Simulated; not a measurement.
# Strained alloy layer of AlAs and GaAs on (001) GaAs, model-solid band line-up, step by step

Numbers from a small program (`OMP_NUM_THREADS=1 python calculate.py 2690136 2690137 out.jsonl`; about 0.01 s on one thread of a shared Intel Xeon 2.30GHz). Printed values are rounded.

The layer is x parts of the first compound and 1 - x of the second, grown coherently on the second as substrate and barrier. Rows of the table: lattice constant a, average valence level Ea on an absolute scale, spin-orbit splitting so, gaps at Gamma, X and L, hydrostatic deformation potentials av and ac (Gamma), shear potential b, elastic constants, electron and heavy-hole (along z) masses. All are interpolated linearly in x; gaps get -C x (1 - x), taken wholly in the conduction band; real line-ups can differ from this model by 0.1 eV or more.

Inputs (values chosen for the exercise): fraction of the first compound in the layer x = 0.33; bowing of the Gamma gap CG = 0.37 eV; bowing of the X gap CX = 0.055 eV; bowing of the L gap CL = 0 eV.

Range of the model: The X or L gap of the relaxed alloy lies near or below the Gamma gap, so the Gamma edge computed here may not be the lowest conduction edge.

## Relaxed alloy and strain

Binary compounds, values chosen for the exercise:
```
              close to AlAs  close to GaAs
a (angstrom)          5.661          5.653
Ea (eV)               -7.49          -6.92
so (eV)               0.279          0.338
EG (eV)                3.04           1.43
EX (eV)                2.15           1.92
EL (eV)                2.36           1.69
av (eV)                2.49           1.16
ac (eV)               -5.69          -7.28
b (eV)                -1.49          -1.69
c11 (GPa)               125            120
c12 (GPa)              53.8           53.3
me (m0)               0.152         0.0678
mh (m0)               0.465          0.346
```

In-plane strain e = (a_substrate - a)/a, e_z = -2 (c12/c11) e, volume change 2 e + e_z.

a = 5.65564 angstrom
Gamma gap = 1.87949 eV
X gap = 1.98374 eV
L gap = 1.91110 eV
e = -0.0466791 %
e_z = 0.0410308 %
volume change = -0.0523274 %

The relaxed alloy has its lowest gap at Gamma (direct). The layer is under compressive in-plane strain.

## Band edges and offsets

In-plane strain e = (a_substrate - a)/a, e_z = -2 (c12/c11) e, volume change 2 e + e_z. With v = 2 e + e_z and d = 2 b (e_z - e): Eav = Ea + av v; E_hh = Eav + so/3 - d/2; E_lh = Eav - so/6 + d/4 + sqrt(so^2 + so d + 9 d^2/4)/2; E_c = Ea + so/3 + EG + ac v (Gamma). Substrate: E_v = Ea + so/3, E_c = E_v + EG. Well depths: dEc = E_c(substrate) - E_c, dEhh = E_hh - E_v(substrate), dElh likewise; strained Gamma gap E_c - max(E_hh, E_lh); positive values confine carriers in the layer.

d = -0.00284882 eV
E_hh = -7.00134 eV
E_lh = -7.00417 eV
E_c = -5.11890 eV
strained Gamma gap = 1.88244 eV
dEc = -0.258438 eV
dEhh = -0.194002 eV
dElh = -0.196838 eV

The heavy-hole band lies on top, by 2.84 meV. At Gamma the line-up is type I, the layer is a barrier for both carriers.

## Critical thickness

In-plane strain e = (a_substrate - a)/a. Matthews-Blakeslee for 60-degree dislocations in a single layer: hc = k (ln(hc/bv) + 1), k = bv (1 - nu/4)/(4 pi |e| (1 + nu)), nu = c12/(c11 + c12), bv = a/sqrt(2); the larger root.

nu = 0.305314
bv = 0.399914 nm
hc = 378.891 nm

The layer, Lw = 4.2 nm, is thinner than hc, so it stays coherent by this criterion.
